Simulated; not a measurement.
Six-band k.p model of the valence band of a wurtzite crystal: sweeps and comparisons. A value that a table varies takes the place of the one given here.

At k = 0: E1 = D1c + D2c + Te + Le (pure HH); E2, E3 = Le + u +/- sqrt(u^2 + 2 D3c^2), u = (D1c - D2c + Te)/2, D1c = Dcr, D2c = D3c = Dso/3. The weight of LH in state 2 is fL = (E2 - Le)^2/((E2 - Le)^2 + 2 D3c^2). Relative strengths of transitions to the conduction band: for E perpendicular to c (TE) 1/2, fL/2, (1 - fL)/2; for E along c (TM) 0, 1 - fL, fL, with one momentum element for both directions.

Strain of a c-plane layer: exx = eyy = e_par, ezz = -2 (C13/C33) e_par; Le = D1 ezz + D2 (exx + eyy), Te = D3 ezz + D4 (exx + eyy).

Conduction edge: Ec = (top of the unstrained valence band) + Eg + (a1 + D1) ezz + (a2 + D2)(exx + eyy).
Constants: kB = 8.617333262e-05 eV/K.

Values chosen for the exercise (near those of AlGaN; the results hold for these values, not for the real material): Dcr = -0.1257 eV (crystal-field splitting); Dso = 0.018 eV (spin-orbit splitting); Eg = 5.396 eV (direct gap at Gamma from the top of the unstrained valence band); a1 = -3.91 eV (gap potential along c); a2 = -12.14 eV (gap potential in the plane); D1 = -12.96 eV; D2 = 6.84 eV; D3 = 8.63 eV; D4 = -4.11 eV; C13 = 113 GPa; C33 = 392 GPa; T = 300 K (temperature); e_par = -0.0139 (exx = eyy of a c-plane layer).

## Strain and the order of the valence edges

Edges from the unstrained top. Degree of polarisation (TE - TM)/(TE + TM), each state weighted by exp(E/kT) alone (equal densities of states).

Results:

| e_par (%) | E1 (meV) | E2 (meV) | E3 (meV) | fL | lowest transition (eV) | polarisation |
|---|---|---|---|---|---|---|
| -2.00 | -279.4 | -290.8 | -424.1 | 0.996 | 5.6929 | 0.985 |
| -1.50 | -239.6 | -250.5 | -318.9 | 0.984 | 5.6487 | 0.872 |
| -1.00 | -199.8 | -203.4 | -220.4 | 0.508 | 5.6045 | 0.118 |
| -0.50 | -160.0 | -105.2 | -173.1 | 0.016 | 5.5056 | -0.810 |
| 0.00 | -120.2 | 0.0 | -132.8 | 0.004 | 5.3960 | -0.981 |
| 0.50 | -80.5 | 105.6 | -92.8 | 0.002 | 5.2861 | -0.997 |
| 1.00 | -40.7 | 211.2 | -53.0 | 0.001 | 5.1760 | -0.999 |
| 1.50 | -0.9 | 317.0 | -13.1 | 0.001 | 5.0659 | -0.999 |
| 2.00 | 38.9 | 422.7 | 26.7 | 0.000 | 4.9558 | -1.000 |

E1 = E2 requires Dcr + Te = 0, which here falls at e_par = -0.95 %, inside the sweep: state 1 is on top for smaller e_par and state 2 beyond. The polarisation goes from +0.98 to -1.00 and changes sign between -1.00 and -0.50 %; the lowest transition moves by -184 meV per 1 % on average.

## Crystal field against spin-orbit coupling

No strain; Dcr is varied.

Results:

| Dcr (meV) | Dcr/Dso | E1 (meV) | E2 (meV) | E3 (meV) | E1 - E2 (meV) | E1 - E3 (meV) | fL |
|---|---|---|---|---|---|---|---|
| -48.0 | -2.67 | -42.0 | 1.3 | -55.3 | -43.3 | 13.3 | 0.023 |
| -24.0 | -1.33 | -18.0 | 2.2 | -32.2 | -20.2 | 14.2 | 0.065 |
| -12.0 | -0.67 | -6.0 | 3.4 | -21.4 | -9.4 | 15.4 | 0.136 |
| -6.0 | -0.33 | 0.0 | 4.4 | -16.4 | -4.4 | 16.4 | 0.211 |
| 0.0 | 0.00 | 6.0 | 6.0 | -12.0 | 0.0 | 18.0 | 0.333 |
| 6.0 | 0.33 | 12.0 | 8.5 | -8.5 | 3.5 | 20.5 | 0.500 |
| 12.0 | 0.67 | 18.0 | 12.0 | -6.0 | 6.0 | 24.0 | 0.667 |
| 24.0 | 1.33 | 30.0 | 21.4 | -3.4 | 8.6 | 33.4 | 0.864 |
| 48.0 | 2.67 | 54.0 | 43.6 | -1.6 | 10.4 | 55.6 | 0.964 |

At Dcr = 0 the cubic pattern returns: E1 = E2, E3 lies Dso = 18.0 meV lower and fL = 0.333 (1/3). For large positive Dcr, E1 - E2 tends to 2 Dso/3 = 12.0 meV (last row 10.4) and state 2 turns LH-like; for negative Dcr state 2 rises to the top and turns CH-like (98 % in the first row). In every row the two splittings add up to Dcr + Dso and multiply to (2/3) Dcr Dso.

## What each parameter does

Splittings at k = 0 under the strain, fL and the lowest transition. Each row changes one parameter from the base and keeps the others.

Results:

| case | E1 - E2 (meV) | E1 - E3 (meV) | fL | lowest transition (eV) |
|---|---|---|---|---|
| base | 10.64 | 65.07 | 0.9751 | 5.6390 |
| C13 = 90.4 GPa | 10.19 | 51.70 | 0.9563 | 5.6591 |
| a2 = -9.712 eV | 10.64 | 65.07 | 0.9751 | 5.5715 |
| e_par = -0.01668 | 11.19 | 101.21 | 0.9910 | 5.6635 |
| D2 = 8.208 eV | 10.64 | 65.07 | 0.9751 | 5.6390 |
| D1 = -10.368 eV | 10.64 | 65.07 | 0.9751 | 5.6390 |
| C33 = 470.4 GPa | 10.28 | 53.91 | 0.9606 | 5.6557 |
| Dcr = -0.10056 eV | 11.07 | 89.78 | 0.9882 | 5.6140 |
| a1 = -4.692 eV | 10.64 | 65.07 | 0.9751 | 5.6327 |

The largest shifts from the base row, up to three for each result and ties (the steps differ in size, so this ranks the rows, not the parameters). E1 - E2 (meV): e_par +0.55, C13 -0.46, Dcr +0.43; unchanged at the printed digits by a2, D2, D1 and a1. E1 - E3 (meV): e_par +36.13, Dcr +24.71, C13 -13.37; unchanged at the printed digits by a2, D2, D1 and a1. fL: C13 -0.0188, e_par +0.0160, C33 -0.0145; unchanged at the printed digits by a2, D2, D1 and a1. lowest transition (eV): a2 -0.0675, Dcr -0.0250, e_par +0.0245; unchanged at the printed digits by D2 and D1. D1 and D2 shift all valence edges and the conduction edge alike, so they drop out of splittings and transitions.

(a small program, `OMP_NUM_THREADS=1 python calculate.py 1050437 1050438 out.jsonl`, Intel(R) Xeon(R) Processor @ 2.30GHz, 1 thread, shared host, about 0.01 s.)
